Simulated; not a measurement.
Changing the effective mass m: scattering rates of a carrier in a spherical band by Fermi's golden rule. Computed by a small Python program. Command: `OMP_NUM_THREADS=1 python calculate.py 3006759 3006760 out.jsonl scatter sweep`. One thread of a shared host (Intel(R) Xeon(R) Processor @ 2.30GHz), about 0.02 s of CPU time with the checks.

For isotropic or elastic processes the rate listed is the momentum relaxation rate; for polar optical scattering the out-scattering rate W and the momentum rate W (1 - (k'/k) <cos>) differ. Transfer to upper valleys is left out, so total rates above their minima (about 0.3 eV in GaAs) are too low.

Inputs (values chosen for the exercise, for a model polar semiconductor): static permittivity eps_s = 10.1; high-frequency permittivity eps_inf = 9.13; density rho = 5070 kg/m^3; sound velocity v_l = 7430 m/s; acoustic deformation potential D_A = 8.3 eV; optical phonon energy hbar w = 41.2 meV; piezoelectric coupling K = 0.025; ionised impurity density N_I = 7.1e+16 1/cm^3; temperature T = 400 K; carrier energy E = 61 meV; alloy fraction x = 0.47; alloy potential U = 0.65 eV; equivalent cubic lattice constant a = 4.8 angstrom.

Crystal: polar. Band: parabolic. Impurity formula: Brooks-Herring. Further scattering: alloy.

Constants: k_B = 8.617333262e-05 eV/K; eps_0 = 8.8541878128e-12 F/m; k_B = 1.380649e-23 J/K; e = 1.602176634e-19 C; hbar = 1.054571817e-34 J s; m_0 = 9.1093837015e-31 kg; hbar = 6.582119569e-16 eV s.

Method:
- Phonon occupation N_q = 1/(exp(hbar w/(k_B T)) - 1).
- Debye screening by free carriers of density N_I: L_s = sqrt(eps_s eps_0 k_B T/(e^2 N_I)).
- Parabolic band: E = hbar^2 k^2/(2 m), speed v = hbar k/m, states per spin, volume and energy g(E) = m k/(2 pi^2 hbar^2). Masses are multiplied by m_0 and all formulas are in SI units.
- Acoustic deformation potential (elastic, equipartition, absorption and emission together): 1/tau = 2 pi k_B T D_A^2 g(E)/(hbar rho v_l^2).
- Singly charged impurities, momentum relaxation: 1/tau = N_I e^4 m (1 + 2 alpha E) Phi/(8 pi (eps_s eps_0)^2 hbar^3 k^3), with alpha = 0 for a parabolic band.
- Brooks-Herring: Phi = ln(1 + b) - b/(1 + b), b = 4 k^2 L_s^2.
- Polar optical, unscreened: W = e^2 w (1/eps_inf - 1/eps_s) m (1 + 2 alpha E') ln|(k + k')/(k - k')| / (4 pi eps_0 hbar^2 k), times N_q for absorption (E' = E + hbar w) and N_q + 1 for emission (E' = E - hbar w > 0), with alpha = 0 for a parabolic band; mean cosine of the angle <cos> = (k^2 + k'^2)/(2 k k') - 1/ln|(k + k')/(k - k')|.
- Momentum rate of a polar process: W (1 - (k'/k) <cos>).
- Piezoelectric (elastic, unscreened, momentum relaxation): 1/tau = e^2 K^2 k_B T m (1 + 2 alpha E)/(2 pi eps_s eps_0 hbar^3 k), with alpha = 0 for a parabolic band.
- Alloy disorder: 1/tau = (2 pi/hbar) Omega x (1 - x) U^2 g(E), Omega = a^3/4 (other conventions for Omega rescale U).
- Rates add: 1/tau_m is the sum, and the mean free path is v tau_m.

One run for each value; columns: (1) effective mass m (m_0); (2) acoustic rate (1/s); (3) ionised-impurity rate (1/s); (4) momentum relaxation time tau_m (fs); (5) mean free path (nm):
```
(1)           (2)         (3)     (4)     (5)
0.093  3.0958e+11  1.1987e+12  136.76  65.693
0.130  5.1164e+11  1.0959e+12  113.88  46.268
0.170  7.6511e+11  1.0159e+12   96.44  34.262
0.240  1.2834e+12  9.1750e+11   75.72  22.641
0.450  3.2951e+12  7.5338e+11   44.62   9.744
0.610  5.2005e+12  6.8176e+11   33.13   6.214
0.840  8.4036e+12  6.1208e+11   23.55   3.765
```

Give the missing row, effective mass m (m_0) = 0.330.

Computed row; columns: (1) effective mass m (m_0); (2) acoustic rate (1/s); (3) ionised-impurity rate (1/s); (4) momentum relaxation time tau_m (fs); (5) mean free path (nm):
```
(1)           (2)         (3)    (4)     (5)
0.330  2.0693e+12  8.3172e+11  58.77  14.987
```

Interpolating between the two neighbouring rows (the first column on a logarithmic scale, the others too where they are positive) misses most in mean free path (nm), by 1.4 %. Over the rows, acoustic rate (1/s) rises from 3.10e11 to 8.40e12 (exponent d ln y / d ln x about 1.5 throughout); ionised-impurity rate (1/s) falls from 1.20e12 to 6.12e11 (exponent d ln y / d ln x -0.27 between the first rows and -0.34 between the last); momentum relaxation time tau_m (fs) falls from 137 to 23.6 (exponent d ln y / d ln x -0.55 between the first rows and -1.1 between the last). The exponent of acoustic rate stays at 1.5: g(E) scales as m^(3/2).

Caution (rows 0.610, 0.840): k times the effective Bohr radius is below 1, so the Born approximation behind the Brooks-Herring rate is rough.
